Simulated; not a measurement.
Inside a calculation. Model: MOS capacitor with interface traps: C-V stretch-out, conductance peak and subthreshold swing. Computed by a small Python program that keeps every step. Command: `OMP_NUM_THREADS=1 python calculate.py 3010122 3010123 out.jsonl mostraps walk`. One thread of a shared host (Intel(R) Xeon(R) Processor @ 2.30GHz), about 0.01 s of CPU time with the checks. Intermediate numbers are printed to about 6 digits and carried at full precision; extremes and crossings named in words are read from the listed rows.

Energies at the interface are counted from the valence band. psi > 0 means bending towards depletion, so the surface potential is -psi. Boltzmann statistics, full ionisation, no quantum confinement. Traps are neutral when filled up to E_n, with a sharp (zero-temperature) occupation.

Inputs (values chosen for the exercise, modelled on 4H-SiC, with an insulator like Al2O3):

| quantity | value | unit |
|---|---|---|
| gap E_g | 3.25 | eV |
| electron mass m_e | 0.404 | m_0 |
| valleys M_c | 3 | - |
| hole mass m_h | 1.95 | m_0 |
| dielectric constant eps_s | 10 | - |
| doping N | 4.9e+16 | cm^-3 |
| insulator constant eps_ox | 8.82 | - |
| insulator thickness t_ox | 5.7 | nm |
| work-function difference phi_ms | 0.75 | V |
| fixed charge N_f | -1e+10 | cm^-2 |
| trap density D_0 | 1.2e+12 | cm^-2 eV^-1 |
| neutrality level E_n | 1.15 | eV |
| capture cross-section sigma | 4e-16 | cm^2 |
| band bending towards depletion psi | 0.54 | V |
| temperature T | 200 | K |

Substrate: n-type. Trap spectrum: flat.

Constants: m_0 = 9.1093837015e-31 kg; k_B = 1.380649e-23 J/K; h = 6.62607015e-34 J s; k_B = 8.617333262e-05 eV/K; eps_0 = 8.8541878128e-12 F/m; e = 1.602176634e-19 C.

## Substrate and insulator

N_c = 2 M_c (2 pi m_e k_B T/h^2)^(3/2) and N_v = 2 (2 pi m_h k_B T/h^2)^(3/2), masses in units of m_0. n_i = sqrt(N_c N_v) exp(-E_g/2 k_B T); E_F = E_g - k_B T ln(N_c/N); phi_B = (k_B T/e) ln(N/n_i); L_D = sqrt(eps_s eps_0 k_B T/(e^2 N)); C_ox = eps_ox eps_0/t_ox.

k_B T = 0.0172347 eV

n_i = 2.22900e-22 cm^-3

bulk E_F = 3.15746 eV

phi_B = 1.52158 V

Debye length L_D = 13.9419 nm

C_ox = 1.37007 microF/cm^2

effective density of states of the majority band = 1.05227e+19 cm^-3

## Charges at the given band bending

With u = psi/k_B T and r = (n_i/N)^2: F = sqrt(exp(-u) + u - 1 + r (exp(u) - u - 1)); Q_s = +sign(u) sqrt(2) eps_s eps_0 (k_B T/e) F/L_D; C_s = (eps_s eps_0/(sqrt(2) L_D)) |1 - exp(-u) + r (exp(u) - 1)|/F; at high frequency, below strong inversion, the terms in r are dropped. D(E) = D_0. E_F at the interface is E_s = E_F - psi; Q_it = -e int from E_n to E_s of D(E) dE; C_it = e D(E_s) (per volt); V_G = phi_ms - psi - (Q_s + Q_it + e N_f)/C_ox.

E_s = 2.61746 eV

Q_s = 0.0852503 microC/cm^2

C_s = 0.0815378 microF/cm^2

C_s at high frequency = 0.0815378 microF/cm^2

D(E_s) = 1.20e+12 cm^-2 eV^-1

Q_it = -0.282135 microC/cm^2

C_it = 0.192261 microF/cm^2

gate voltage V_G = 0.354874 V

The traps hold negative charge because E_s lies above E_n. Caution: traps deeper than about 24 k_B T and minority carriers reach equilibrium slowly or not at all, so the charges here are limits for very slow sweeps.

## Capacitances, high-low extraction and swing

C_LF = [1/C_ox + 1/(C_s + C_it)]^-1; C_HF = [1/C_ox + 1/C_s(HF)]^-1; high-low estimate D = [(1/C_LF - 1/C_ox)^-1 - (1/C_HF - 1/C_ox)^-1]/e; stretch-out |dV_G/d psi| = 1 + (C_s + C_it)/C_ox; swing factor at this bending (the subthreshold swing when psi lies between phi_B and 2 phi_B) S = ln(10) (k_B T/e)(1 + (C_s(HF) + C_it)/C_ox).

C_LF = 0.228196 microF/cm^2

C_HF = 0.0769578 microF/cm^2

high-low estimate of D = 1.20e+12 cm^-2 eV^-1

stretch-out = 1.19984

swing factor S = 47.6149 mV/decade

The traps add 5.57 mV/decade to the swing, whose thermal limit is 39.7; psi is below phi_B, so S is not yet the subthreshold swing of a transistor.

## Conductance peak

v = sqrt(3 k_B T/m) with the majority mass; surface density n_s = N exp(-psi/k_B T); tau = 1/(sigma v n_s); for a continuum of levels G_p/omega = C_it ln(1 + omega^2 tau^2)/(2 omega tau), which peaks at omega tau = 1.98, the frequency 1.98/(2 pi tau); potential fluctuations are left out.

v = 1.50031e+07 cm/s

n_s = 1210.03 cm^-3

trap time constant = 137709 s

peak frequency = 2.28835e-06 Hz

peak of G_p/omega = 0.0773604 microF/cm^2

The peak lies below 100 Hz: these traps are too slow for the usual window and need a higher temperature.

## The C-V curve with and without traps

C/C_ox = 1/(1 + C_ox/(C_s + C_it)) at low frequency; without traps C_it = Q_it = 0; the high-frequency column uses C_s(HF) alone.

Along the curve:

| psi (V) | E_s (eV) | V_G (V) | V_G, no traps (V) | C_LF/C_ox | C_LF/C_ox, no traps | C_HF/C_ox | D (cm^-2 eV^-1) |
|---|---|---|---|---|---|---|---|
| -0.04310 | 3.20056 | 1.11533 | 0.827577 | 0.580653 | 0.554432 | 0.554432 | 1.20e+12 |
| 0.00862 | 3.14884 | 1.01936 | 0.738861 | 0.348722 | 0.283212 | 0.283212 | 1.20e+12 |
| 0.24000 | 2.91746 | 0.71858 | 0.470551 | 0.187981 | 0.083551 | 0.083551 | 1.20e+12 |
| 0.46700 | 2.69046 | 0.44263 | 0.226454 | 0.169774 | 0.060293 | 0.060293 | 1.20e+12 |
| 0.69300 | 2.46446 | 0.17188 | -0.012576 | 0.161548 | 0.049741 | 0.049741 | 1.20e+12 |
| 0.92000 | 2.23746 | -0.09800 | -0.250599 | 0.156558 | 0.043326 | 0.043326 | 1.20e+12 |
| 1.15000 | 2.00746 | -0.37010 | -0.490425 | 0.153087 | 0.038859 | 0.038859 | 1.20e+12 |
| 1.37000 | 1.78746 | -0.62947 | -0.718925 | 0.150618 | 0.035676 | 0.035676 | 1.20e+12 |
| 1.60000 | 1.55746 | -0.89992 | -0.957101 | 0.148597 | 0.033072 | 0.033072 | 1.20e+12 |

The same range of bending takes 2.015 V with traps and 1.785 V without: a stretch-out of 12.9 %. The minimum of C_LF/C_ox among these rows rises from 0.033 to 0.149. Fixed charge shifts both curves rigidly by +0.001 V, while the shift from trap charge keeps one sign here and varies with the bending. Caution: with a gap of more than 50 k_B T deep traps and minority carriers reach equilibrium slowly or not at all, so this curve is a limit for very slow sweeps.

Checks made by the program: C_s against a finite difference of Q_s (relative difference below 1e-10); C_it against a finite difference of Q_it (relative difference below 1e-10).
